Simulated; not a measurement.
## Capacitances from the charging energies

Inverse problem. A double dot with total capacitances C1, C2 and mutual capacitance Cm has EC1 = q^2 C2/(C1 C2 - Cm^2), EC2 = q^2 C1/(C1 C2 - Cm^2), ECm = q^2 Cm/(C1 C2 - Cm^2). Find C1, C2 and Cm.

Constants: q = 1.602176634e-19 C. Results are converted to the units shown.

EC1, EC2 and ECm (meV): [1.1372723, 0.88077117, 0.25181623]

Answer. The capacitance matrix is q^2 times the inverse of the energy matrix.

C1 = 150.4 aF
C2 = 194.2 aF
Cm = 43.00 aF

Numbers from a small program (`OMP_NUM_THREADS=1 python calculate.py 2470033 2470034 out.jsonl`; about 0.01 s on one thread of a shared Intel Xeon 2.30GHz).
